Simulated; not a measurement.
# Changing the growth time t

Model: liquidus of a compound AB in a simple-solution melt, liquid-phase epitaxy and vapour pressures. Computed by a small Python program. Command: `OMP_NUM_THREADS=1 python calculate.py 3019527 3019528 out.jsonl liq35 sweep`. One thread of a shared host (Intel(R) Xeon(R) Processor @ 2.30GHz), about 0.02 s of CPU time with the checks.

x is the atom fraction of B in the melt. The melt is a simple solution: R T ln gamma_B = W (1 - x)^2, R T ln gamma_A = W x^2, W = a + b T. The solid AB is stoichiometric.

Inputs (values chosen for the exercise, modelled on GaP for the melt):
```
quantity                        value       unit
melting point T_F                1740          K
entropy of fusion S_F            69.5  J/(mol K)
interaction a                      12     kJ/mol
interaction slope b             -20.2  J/(mol K)
saturation temperature T         1015          K
step dT                           8.4          K
cooling rate c                   0.31      K/min
diffusivity in the melt D     3.1e-05     cm^2/s
molar volume of the melt V_L     12.2   cm^3/mol
lattice constant a0             5.451   angstrom
melt depth w                      6.6         mm
```

Growth programme: supercooling (step, then ramp).

Constants: R = 8.314462618 J/(mol K); N_A = 6.02214076e+23 1/mol; k_B = 8.617333262e-05 eV/K.

Method:
- Liquidus (Vieland): f(x) = R T ln[4 x (1 - x)] + 2 W (1/2 - x)^2 + S_F (T_F - T) = 0.
- Newton steps with f' = (1 - 2x)[R T/(x (1 - x)) - 2 W], from the dilute estimate x = (1/4) exp[-(S_F (T_F - T) + W/2)/(R T)]; stop below 1e-13; f under 1e-6 shown as 0.
- dx/dT = -(df/dT)/f', df/dT = R ln[4 x (1 - x)] + 2 b (1/2 - x)^2 - S_F, f' = (1 - 2x)[R T/(x (1 - x)) - 2 W]. Concentrations: C_L = x N_A/V_L in the melt, C_S = 4/a0^3 in the solid; m = dT/dC_L.
- Semi-infinite melt (Hsieh): step d = 2 dT sqrt(D t/pi)/(C_S m); ramp d = (4/3) c sqrt(D/pi) t^(3/2)/(C_S m); supercooling is their sum. A melt of depth w can give at most w (undercooling)/(C_S m).

One run for each value:
```
growth time t (min)  thickness d (micrometre)  largest thickness from this melt (micrometre)  sqrt(D t)/w
0.1                                    0.0404                                         1.7365      0.02066
0.22                                   0.0602                                         1.7441      0.03065
0.49                                   0.0904                                         1.7614      0.04574
1.1                                    0.1374                                         1.8003      0.06853
2.4                                    0.2093                                         1.8833      0.10123
5.4                                    0.3358                                         2.0749      0.15185
12                                     0.5724                                         2.4963      0.22636
27                                     1.1032                                         3.4540      0.33954
60                                     2.4468                                         5.5610      0.50616
```

Over the rows, thickness d (micrometre) rises from 0.0404 to 2.45 (exponent d ln y / d ln x 0.50 between the first rows and 1.00 between the last); largest thickness from this melt (micrometre) rises from 1.74 to 5.56 (exponent d ln y / d ln x 0.0056 between the first rows and 0.60 between the last); sqrt(D t)/w rises from 0.0207 to 0.506 (exponent d ln y / d ln x about 0.50 throughout). At the low end the exponent of thickness d is 0.50, close to 0.50: step cooling.

Caution (rows 27.0, 60.0): over so large an undercooling the liquidus slope is not constant. Caution (rows 60.0): the diffusion length nears the melt depth, so the semi-infinite formula overstates the thickness.

Extremes, crossings and ranges named in words are read from the listed rows.
